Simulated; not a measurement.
Changing the gas ratio supplied, reducing over oxidising: Ellingham lines: oxide stability, oxygen pressures, gas ratios and reactions at interfaces. Computed by a small Python program. Command: `OMP_NUM_THREADS=1 python calculate.py 3027314 3027315 out.jsonl elling sweep`. One thread of a shared host (Intel(R) Xeon(R) Processor @ 2.30GHz), about 0.01 s of CPU time with the checks.

dG = dH - T dS with constant dH and dS, pure solids at unit activity unless said otherwise, pressures in bar. The gas reaction is 2 CO + O2 -> 2 CO2. Melting, changes of phase, lower oxides and carbides, which would bend or add lines, are left out.

Inputs (values chosen for the exercise, modelled on HfO2 (oxide 1) and SiO2 (oxide 2)): dH of oxide 1 = -1152 kJ/mol O2; dS of oxide 1 = -185 J/(mol K); dH of oxide 2 = -913.1 kJ/mol O2; dS of oxide 2 = -175 J/(mol K); dH of the gas reaction = -565 kJ/mol O2; dS of the gas reaction = -174 J/(mol K); temperature T = 600 K; dH of 2 C + O2 -> 2 CO = -223 kJ/mol O2; dS of 2 C + O2 -> 2 CO = 175 J/(mol K).

Reactions per mole of O2: Hf + O2 -> oxide 1; Si + O2 -> oxide 2. Gas buffer: CO/CO2.

Constants: R = 8.314462618 J/(mol K).

Method. dG = dH - T dS; metal and oxide coexist at log10 p(O2) = dG/(R T ln 10). log10 p(O2) of the gas = dG_gas/(R T ln 10) - 2 log10(ratio); an oxide is in equilibrium with the ratio log10 r* = (dG_gas - dG_oxide)/(2 R T ln 10).

One run for each value:
```
gas ratio supplied, reducing over oxidising  log10 p(O2) of the gas  log10 p(O2) of oxide 1  log10 p(O2) of oxide 2
1.00e-03                                                    -34.098                 -90.625                 -70.350
3.00e-02                                                    -37.052                 -90.625                 -70.350
1.00e+00                                                    -40.098                 -90.625                 -70.350
3.00e+01                                                    -43.052                 -90.625                 -70.350
1.00e+03                                                    -46.098                 -90.625                 -70.350
3.00e+04                                                    -49.052                 -90.625                 -70.350
1.00e+06                                                    -52.098                 -90.625                 -70.350
3.00e+07                                                    -55.052                 -90.625                 -70.350
1.00e+09                                                    -58.098                 -90.625                 -70.350
```

Over the rows, log10 p(O2) of the gas falls from -34.1 to -58.1; log10 p(O2) of oxide 1 does not change; log10 p(O2) of oxide 2 does not change. Each decade of the ratio moves p(O2) of the gas by two decades; the gas reduces an oxide once its p(O2) lies below that of the oxide.

Caution (all rows): at 1 bar of CO this gas lies below the carbon line and would drop soot, so the ratio cannot be held.
